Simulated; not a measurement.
# Speciation in dilute and buffered hydrofluoric acid, oxide etch rate and bath loading, step by step

A worked calculation. Computed by a small Python program that keeps every step. Command: `OMP_NUM_THREADS=1 python calculate.py 3120407 3120408 out.jsonl hfetch walk`. One thread of a shared host (Intel(R) Xeon(R) Processor @ 2.30GHz), about 0.01 s of CPU time with the checks. Intermediate numbers are printed to about 7 digits and carried at full precision; extremes and crossings named in words are read from the listed rows.

Concentrations stand for activities, NH4+ and Cl- are spectators, and water ionisation is neglected. H, F and HF2 denote the ions H+, F- and HF2-. The base temperature is 298 K.

Inputs (values chosen for the exercise, of the order of those for thermal oxide at room temperature):

| quantity | value | unit |
|---|---|---|
| HF added | 0.16 | mol/L |
| NH4F added | 0.2 | mol/L |
| HCl added | 0 | mol/L |
| K1 = [H][F]/[HF] | 0.00062 | mol/L |
| K2 = [HF2]/([HF][F]) | 3.57 | L/mol |
| K3 = [H2F2]/[HF]^2 | 3.03 | L/mol |
| rate constant of neutral HF k_a | 13 | nm L/(min mol) |
| rate constant of HF2 k_b | 56 | nm L/(min mol) |
| activation energy | 0.37 | eV |
| temperature error | 0.61 | K |
| oxide removed per wafer | 1.5 | nm |
| wafer diameter | 20 | cm |
| bath volume | 40 | L |
| wafers processed | 500 | - |

Constants: k_B = 8.617333262e-05 eV/K.

## One trial

Fluoride balance: [HF] + [F] + 2 [HF2] + 2 [H2F2] = HF added + NH4F added. Acid balance: [H] + [HF] + [HF2] + 2 [H2F2] = HF added + HCl added. For a trial [H], [HF] = [H][F]/K1, and the fluoride balance is a quadratic in [F]. Take pH = 3. The residual is the left side of the acid balance less the right.

[F] = 0.07656745 mol/L

[HF] = 0.1234959 mol/L

[HF2] = 0.03375708 mol/L

[H2F2] = 0.04621124 mol/L

residual = 0.09067546 mol/L

The residual is positive: the trial holds too much acid, so the pH lies above 3.

## Bisection in pH

Ten halvings of the interval from -1 to 7; a positive residual moves the lower end up.

Steps:

| step | low | high | trial pH | residual (mol/L) |
|---|---|---|---|---|
| 1 | -1.0 | 7.000000 | 3.000000 | 9.067546e-02 |
| 2 | 3.0 | 7.000000 | 5.000000 | -1.476150e-01 |
| 3 | 3.0 | 5.000000 | 4.000000 | -7.725383e-02 |
| 4 | 3.0 | 4.000000 | 3.500000 | 1.282111e-03 |
| 5 | 3.5 | 4.000000 | 3.750000 | -4.125649e-02 |
| 6 | 3.5 | 3.750000 | 3.625000 | -2.063852e-02 |
| 7 | 3.5 | 3.625000 | 3.562500 | -9.812902e-03 |
| 8 | 3.5 | 3.562500 | 3.531250 | -4.295096e-03 |
| 9 | 3.5 | 3.531250 | 3.515625 | -1.513394e-03 |
| 10 | 3.5 | 3.515625 | 3.507812 | -1.172995e-04 |

## Equilibrium

The root is refined to 1e-13 in pH = -log10 [H].

pH = 3.507157

[F] = 0.1564635 mol/L

[HF] = 0.07849904 mol/L

[HF2] = 0.04384757 mol/L

[H2F2] = 0.01867116 mol/L

The largest share of the fluorine, 43 %, is in F-.

## Etch rate

Rate = k_a ([HF] + 2 [H2F2]) + k_b [HF2], an empirical two-term form. Time = oxide/rate; a temperature error changes the rate by exp((E_a/k_B)(1/298 - 1/(298 + error))) - 1.

etch rate = 3.961402 nm/min

share of HF2 in the rate = 61.98473 %

etch time = 22.71923 s

rate change from the temperature error = 2.987068 %

## Trading HF for NH4F at fixed fluoride

Total fluoride is held at HF + NH4F added, without HCl; x is the share added as HF.

Against x:

| x | pH | [F] (mol/L) | [HF] (mol/L) | [HF2] (mol/L) | rate (nm/min) |
|---|---|---|---|---|---|
| 0.05 | 4.823851 | 0.3324668 | 0.0080446 | 0.00954821 | 0.644378 |
| 0.15 | 4.257665 | 0.2809449 | 0.0250360 | 0.02511039 | 1.781029 |
| 0.30 | 3.819391 | 0.2126764 | 0.0519920 | 0.03947519 | 3.099463 |
| 0.40 | 3.598007 | 0.1728437 | 0.0703485 | 0.04340869 | 3.735293 |
| 0.50 | 3.396863 | 0.1370394 | 0.0886321 | 0.04336157 | 4.199335 |
| 0.60 | 3.199981 | 0.1047585 | 0.1066145 | 0.03987253 | 4.514316 |
| 0.75 | 2.877069 | 0.0619750 | 0.1326649 | 0.02935219 | 4.754891 |
| 0.90 | 2.419054 | 0.0255208 | 0.1568372 | 0.01428934 | 4.776909 |
| 1.00 | 1.887303 | 0.0080844 | 0.1690260 | 0.00487832 | 4.721252 |

[HF2] is largest at x = 0.4 and the rate at x = 0.9 among these rows; HF2 needs both HF and F. At its best the mixture etches 1.01 times as fast as HF alone.

## Bath loading

Loading: SiO2 + 6 HF -> 2 H + SiF6(2-) + 2 H2O. With y mol/L of oxide dissolved, 6 y of fluoride is bound and 4 y of acid is used up: the balances use fluoride - 6 y and acid - 4 y. y = wafers x area x thickness x 0.03745 mol/cm^3/volume, one face of each wafer.

oxide dissolved y = 0.02205987 mmol/L

pH after loading = 3.507283

rate after loading = 3.959223 nm/min

change of the rate = -0.05499665 %

Checks made by the program: charge balance [H] + [NH4] = [F] + [HF2] + [Cl] (relative difference below 1e-10).
